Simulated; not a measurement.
Liquidus of a compound AB in a simple-solution melt, liquid-phase epitaxy and vapour pressures. Changing the interaction slope b. Computed by a small Python program. Command: `OMP_NUM_THREADS=1 python calculate.py 3011209 3011210 out.jsonl liq35 sweep`. One thread of a shared host (Intel(R) Xeon(R) Processor @ 2.30GHz), about 0.02 s of CPU time with the checks.

x is the atom fraction of B in the melt. The melt is a simple solution: R T ln gamma_B = W (1 - x)^2, R T ln gamma_A = W x^2, W = a + b T. The solid AB is stoichiometric.

Inputs (values chosen for the exercise, modelled on GaAs for the melt):

| quantity | value | unit |
|---|---|---|
| melting point T_F | 1511 | K |
| entropy of fusion S_F | 71.4 | J/(mol K) |
| interaction a | 21.6 | kJ/mol |
| saturation temperature T | 899 | K |
| heat of evaporation of A | 244 | kJ/mol |
| entropy of evaporation of A | 107 | J/(mol K) |
| heat of evaporation of B as (1/2) B2 | 80 | kJ/mol |
| entropy of evaporation of B as (1/2) B2 | 67.9 | J/(mol K) |

Constants: R = 8.314462618 J/(mol K).

Method:
- Liquidus (Vieland): f(x) = R T ln[4 x (1 - x)] + 2 W (1/2 - x)^2 + S_F (T_F - T) = 0.
- Newton steps with f' = (1 - 2x)[R T/(x (1 - x)) - 2 W], from the dilute estimate x = (1/4) exp[-(S_F (T_F - T) + W/2)/(R T)]; stop below 1e-13; f under 1e-6 shown as 0.
- Over the A-rich liquidus: p_A = gamma_A (1 - x) exp(S_A/R - H_A/(R T)), p_B2 = [gamma_B x exp(S_B/R - H_B/(R T))]^2, in bar. Free evaporation is congruent while the A flux over this liquidus is at least the B flux; with A and B2 taken as equal in mass for the estimate, T_c solves p_A = 2 p_B2.

One run for each value:

| interaction slope b (J/(mol K)) | solubility x | W (kJ/mol) | congruent temperature T_c (K) | log10 p_B2 |
|---|---|---|---|---|
| -63.8 | 0.0074209 | -35.7562 | 1159.5 | -10.556 |
| -50.2 | 0.0034260 | -23.5298 | 1050.1 | -9.849 |
| -43.3 | 0.0022847 | -17.3267 | 990.2 | -9.490 |
| -36.5 | 0.0015259 | -11.2135 | 934.6 | -9.135 |
| -29.6 | 0.0010104 | -5.0104 | 883.3 | -8.775 |
| -22.8 | 0.0006721 | 1.1028 | 837.7 | -8.420 |
| -16.0 | 0.0004467 | 7.2160 | 796.5 | -8.065 |

Give the missing row, interaction slope b (J/(mol K)) = -57.0.

Computed row:
```
interaction slope b (J/(mol K))  solubility x  W (kJ/mol)  congruent temperature T_c (K)  log10 p_B2
-57.0                               0.0050706    -29.6430                         1107.8     -10.203
```

Interpolating between the two neighbouring rows (linearly) misses most in solubility x, by 7.0 %. Over the rows, solubility x falls from 0.00742 to 4.47e-4; W (kJ/mol) rises from -35.8 to 7.22; congruent temperature T_c (K) falls from 1160 to 797.

Extremes, crossings and ranges named in words are read from the listed rows.
